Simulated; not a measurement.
# Changing the depth of the damage R_p

Model: transient enhanced diffusion after implantation: plus-n interstitials, dissolving clusters and loss to the surface. Computed by a small Python program. Command: `OMP_NUM_THREADS=1 python calculate.py 3005820 3005821 out.jsonl ted sweep`. One thread of a shared host (Intel(R) Xeon(R) Processor @ 2.30GHz), about 0.01 s of CPU time with the checks.

The implant leaves n Q interstitials in clusters at depth R_p. While clusters last they hold the free interstitials at a supersaturation S = C_I/C_I*; interstitials drain to the surface, and the part f_I of the dopant diffusion that uses interstitials speeds up in proportion to S.

Inputs (values chosen for the exercise, modelled on indium in silicon):

| quantity | value | unit |
|---|---|---|
| dopant prefactor D0 | 0.8 | cm^2/s |
| dopant activation energy E | 3.59 | eV |
| interstitial share f_I of the diffusion | 0.8 | - |
| prefactor of D_I C_I* | 1.3e+26 | 1/(cm s) |
| activation energy of D_I C_I* | 4.91 | eV |
| prefactor S0 of the supersaturation | 2.8e-05 | - |
| energy E_S of the supersaturation | 1.66 | eV |
| implant dose Q | 3.6e+13 | 1/cm^2 |
| interstitials kept per ion n | 1.2 | - |
| surface recombination length L_s | 2.4 | nm |
| starting width of the dopant profile sigma_0 | 38 | nm |
| anneal (peak) temperature T | 1025 | C |
| hold time t | 290 | s |

Anneal: isothermal.

Constants: k_B = 8.617333262e-05 eV/K.

Method:
- D* = D0 exp(-E/(k_B T)); D_I C_I* = P0 exp(-E_I/(k_B T)); S = 1 + S0 exp(E_S/(k_B T)); flux to the surface J = D_I C_I* (S - 1)/(R_p + L_s); D/D* = f_I S + (1 - f_I)/S, taking vacancies as depleted to 1/S. 1 nm = 1e-7 cm.
- Temperatures in kelvin are T(C) + 273.15.
- The clusters last tau = n Q/J. If they dissolve fully at this T, the extra budget is (D/D* - 1) D* tau.
- Isothermal: T is constant for the time t. Integrate dN/dt = -J while N > 0 from N = n Q, and d(Dt)/dt = D* (D/D*) while N > 0, D* afterwards; sigma^2 = sigma_0^2 + 2 (Dt).

One run for each value:

| depth of the damage R_p (nm) | duration tau (s) | extra budget if complete (cm^2) | final width sigma (nm) |
|---|---|---|---|
| 2.0 | 0.0216 | 1.2428e-14 | 44.525 |
| 4.1 | 0.0320 | 1.8360e-14 | 44.538 |
| 8.4 | 0.0531 | 3.0505e-14 | 44.565 |
| 17.0 | 0.0954 | 5.4796e-14 | 44.620 |
| 35.0 | 0.1839 | 1.0564e-13 | 44.734 |
| 72.0 | 0.3659 | 2.1015e-13 | 44.967 |
| 150.0 | 0.7495 | 4.3046e-13 | 45.454 |
| 300.0 | 1.4872 | 8.5414e-13 | 46.377 |

Over the rows, duration tau (s) rises from 0.0216 to 1.49 (exponent d ln y / d ln x 0.54 between the first rows and 0.99 between the last); extra budget if complete (cm^2) rises from 1.24e-14 to 8.54e-13 (exponent d ln y / d ln x 0.54 between the first rows and 0.99 between the last); final width sigma (nm) rises from 44.5 to 46.4 (exponent d ln y / d ln x 4.2e-4 between the first rows and 0.029 between the last). Both scale with R_p + L_s, so well below L_s = 2.4 nm a shallower implant gains little.

Caution (all rows): a constant S is a simplification: real clusters ripen, so S falls during the anneal; extrinsic diffusion, dopant clustering and the effect of the surface on the dopant profile are ignored.
